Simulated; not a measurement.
Isotype n-N heterojunction, non-linear Poisson equation by Newton steps, Boltzmann statistics: one step of the calculation.

One dimension, material 1 (n-type) at x < 0 and material 2 (n-type) at x > 0. Band edges: Ec = -psi in material 1 and -psi + dEc in material 2, Ev = Ec - Eg. Equilibrium, Fermi level at 0. n = Nc F((EFn - Ec)/Vt), p = Nv F((Ev - EFp)/Vt), with F(eta) = exp(eta) (Boltzmann statistics); full ionisation, no interface charge, classical densities; the doping types are chosen for the exercise.

Question. Offsets and end potentials. dEv = Ev1 - Ev2 = Eg2 - Eg1 - dEc. Neutrality of the majority carriers far from the junction: Nc1 F(psi_L/Vt) = N1 and Nc2 F((V + psi_R - dEc)/Vt) = N2. Total bending psi_R - psi_L.

Inputs (values chosen for the exercise); band and dielectric values close to those of In0.53Ga0.47As and InAlAs: temperature T = 300 K; band gap of material 1 Eg1 = 0.739 eV; conduction-band density of states of material 1 Nc1 = 2.12e17 cm^-3; band gap of material 2 Eg2 = 1.46 eV; conduction-band density of states of material 2 Nc2 = 4.93e17 cm^-3; conduction-band offset Ec2 - Ec1 dEc = 0.49 eV; donor density of material 1 N1 = 2.6e16 cm^-3; donor density of material 2 N2 = 2.5e16 cm^-3; bias of side 1 against side 2 V = 0 V.

Constants: q = 1.602176634e-19 C, kB = 1.380649e-23 J/K, Vt = kB T/q. Results are converted to the units shown.

Give: dEv; psi_L; psi_R; psi_R - psi_L.

Answer.

dEv = 0.2310 eV
psi_L = -0.05425 V
psi_R = 0.4129 V
psi_R - psi_L = 0.4672 V

The alignment is straddling (type I): dEc and dEv have the same sign.

A small program, about 0.04 s, one thread, Intel Xeon 2.30GHz (shared host): `OMP_NUM_THREADS=1 python calculate.py 2040158 2040159 out.jsonl`
